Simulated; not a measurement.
From one set of inputs to another, one input at a time: liquidus of a compound AB in a simple-solution melt, liquid-phase epitaxy and vapour pressures. Computed by a small Python program. Command: `OMP_NUM_THREADS=1 python calculate.py 3030543 3030544 out.jsonl liq35 ladder`. One thread of a shared host (Intel(R) Xeon(R) Processor @ 2.30GHz), about 0.02 s of CPU time with the checks.

x is the atom fraction of B in the melt. The melt is a simple solution: R T ln gamma_B = W (1 - x)^2, R T ln gamma_A = W x^2, W = a + b T. The solid AB is stoichiometric.

The inputs printed are set A. Set A is modelled on InP for the melt; the values taken over come from a set modelled on InAs for the melt. Inputs not listed in the table keep their values of set A, so the rows need not describe a real material.

Inputs (values chosen for the exercise, modelled on InP for the melt):
```
quantity                                   value       unit
melting point T_F                           1335          K
entropy of fusion S_F                       58.4  J/(mol K)
interaction a                               19.7     kJ/mol
interaction slope b                          -17  J/(mol K)
saturation temperature T                    1004          K
step dT                                      9.6          K
cooling rate c                               1.1      K/min
growth time t                               0.62        min
diffusivity in the melt D                0.00011     cm^2/s
molar volume of the melt V_L                17.5   cm^3/mol
lattice constant a0                        5.869   angstrom
melt depth w                                   6         mm
heat of evaporation of A                     251     kJ/mol
entropy of evaporation of A                  105  J/(mol K)
heat of evaporation of B as (1/2) B2         102     kJ/mol
entropy of evaporation of B as (1/2) B2     70.6  J/(mol K)
```

Growth programme: supercooling (step, then ramp).

Constants: R = 8.314462618 J/(mol K); N_A = 6.02214076e+23 1/mol; k_B = 8.617333262e-05 eV/K.

Method:
- Liquidus (Vieland): f(x) = R T ln[4 x (1 - x)] + 2 W (1/2 - x)^2 + S_F (T_F - T) = 0.
- Newton steps with f' = (1 - 2x)[R T/(x (1 - x)) - 2 W], from the dilute estimate x = (1/4) exp[-(S_F (T_F - T) + W/2)/(R T)]; stop below 1e-13; f under 1e-6 shown as 0.
- dx/dT = -(df/dT)/f', df/dT = R ln[4 x (1 - x)] + 2 b (1/2 - x)^2 - S_F, f' = (1 - 2x)[R T/(x (1 - x)) - 2 W]. Concentrations: C_L = x N_A/V_L in the melt, C_S = 4/a0^3 in the solid; m = dT/dC_L.
- Semi-infinite melt (Hsieh): step d = 2 dT sqrt(D t/pi)/(C_S m); ramp d = (4/3) c sqrt(D/pi) t^(3/2)/(C_S m); supercooling is their sum. A melt of depth w can give at most w (undercooling)/(C_S m).
- Over the A-rich liquidus: p_A = gamma_A (1 - x) exp(S_A/R - H_A/(R T)), p_B2 = [gamma_B x exp(S_B/R - H_B/(R T))]^2, in bar. Free evaporation is congruent while the A flux over this liquidus is at least the B flux; with A and B2 taken as equal in mass for the estimate, T_c solves p_A = 2 p_B2.

Each row keeps all changes above it:
```
input moved                            from       to  dx/dT (1/K)  thickness d (micrometre)  log10 p_B2
set A                                     -        -    2.350e-04                     2.966      -6.297
entropy of fusion S_F (J/(mol K))      58.4     62.4    2.108e-04                     2.661      -6.438
saturation temperature T (K)           1004      917    8.512e-05                     1.074      -8.181
diffusivity in the melt D (cm^2/s)  0.00011  2.7e-05    8.512e-05                     0.532      -8.181
cooling rate c (K/min)                  1.1     0.46    8.512e-05                     0.518      -8.181
interaction slope b (J/(mol K))         -17    -43.3    3.232e-04                     1.968      -9.534
interaction a (kJ/mol)                 19.7     15.2    3.754e-04                     2.286      -9.783
step dT (K)                             9.6        5    3.754e-04                     1.212      -9.783
```

Which inputs carry the difference?

dx/dT goes from 2.35e-4 to 3.75e-4, a factor 1.60 in all. The largest single move comes from interaction slope b (a factor 3.80), and saturation temperature T works against it (a factor 0.404). Thickness d goes from 2.97 to 1.21, a factor 0.409 in all. The largest single move comes from interaction slope b (a factor 3.80), but it runs against the net change; the largest move in the direction of the net change is saturation temperature T (a factor 0.404). log10 p_B2 goes from -6.30 to -9.78, -3.49 in all. The largest single move comes from saturation temperature T (-1.74). The single moves hold for this order of the switches; the total does not depend on the order.

Extremes, crossings and ranges named in words are read from the listed rows.
